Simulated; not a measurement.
Schottky barriers and band offsets from neutrality levels, step by step. Values are carried at full precision from step to step, so a last printed digit may differ when a step is redone from the rounded ones.

Pinning factor S = 1/(1 + 0.1 (eps - 1)^2); depth of the neutrality level below vacuum PhiN = chi + Eg - EN. Barrier for electrons phi_n = S (WM - PhiN) + (PhiN - chi), for holes phi_p = Eg - phi_n; effective work function PhiN + S (WM - PhiN).

Constants: e^2/(4 pi eps0) = 14.39964547 eV angstrom.

Values chosen for the exercise:
- Eg1 = 1.39 eV (gap of material 1, near GaAs)
- chi1 = 4.17 eV (its electron affinity)
- eps1 = 11.02 (its optical dielectric constant)
- EN1 = 0.5 eV (its neutrality level above the valence top)
- WM = 3.82 eV (work function of a metal)
- Eg2 = 9.07 eV (gap of material 2, near SiO2)
- chi2 = 0.92 eV (its electron affinity)
- eps2 = 2.25 (its optical dielectric constant)
- EN2 = 4.34 eV (its neutrality level above the valence top)
- dl = 3.2 angstrom (width of the interface dipole layer)
- ei = 2 (its dielectric constant)

## Barrier of a metal contact

Compare with the Schottky-Mott value WM - chi (S = 1) and full pinning (S = 0).

S = 0.0906
PhiN = 5.060 eV
phi_n = 0.778 eV
phi_p = 0.612 eV
phi_n for S = 1 and S = 0 (eV): -0.350  0.890

The barrier lies 9 % of the way from the pinned to the Schottky-Mott value.

## Band offsets of two materials

Offset of the conduction edges, dEc = Ec(2) - Ec(1) = (chi1 - PhiN1) - (chi2 - PhiN2) + S (PhiN1 - PhiN2), PhiN = chi + Eg - EN, S = 1/(1 + 0.1 (eps - 1)^2) of the material with the wider gap; dEv = Ev(1) - Ev(2) = Eg2 - Eg1 - dEc.

Compare with the affinity rule (S = 1) and aligned neutrality levels (S = 0).

PhiN1, PhiN2 (eV): 5.060  5.650

S = 0.8649
dEc = 3.330 eV
dEv = 4.350 eV
dEc for S = 1 and S = 0 (eV): 3.250  3.840

As a gate insulator on material 1, material 2 should offer 1 eV at each edge; it does at both (smaller barrier 3.33 eV, for electrons).

## The density of gap states that S implies

S and PhiN are those of material 1, from the metal contact. In the picture of a dipole layer, S = 1/(1 + 4 pi (e^2/4 pi eps0) D dl/ei) with D states per area and energy. The charge in the gap states is D (WM - PhiN) S electrons missing per area, and the dipole step is (1 - S)(WM - PhiN). 1 angstrom^-2 = 1e16 cm^-2.

D = 3.468e+14 1/(cm^2 eV)
electrons missing from the gap states (negative: in excess) = -3.89e+13 cm^-2
dipole step = -1.128 eV

A surface holds about 1e15 atoms per cm^2, so 3.9 % of an electron per atom makes this step.

## Checks

- Offset for S = 1 against the difference of the affinities (eV): both 3.250.

A small program: `OMP_NUM_THREADS=1 python calculate.py 1881043 1881044 out.jsonl`; about 0.01 s, one thread, shared Intel(R) Xeon(R) Processor @ 2.30GHz.
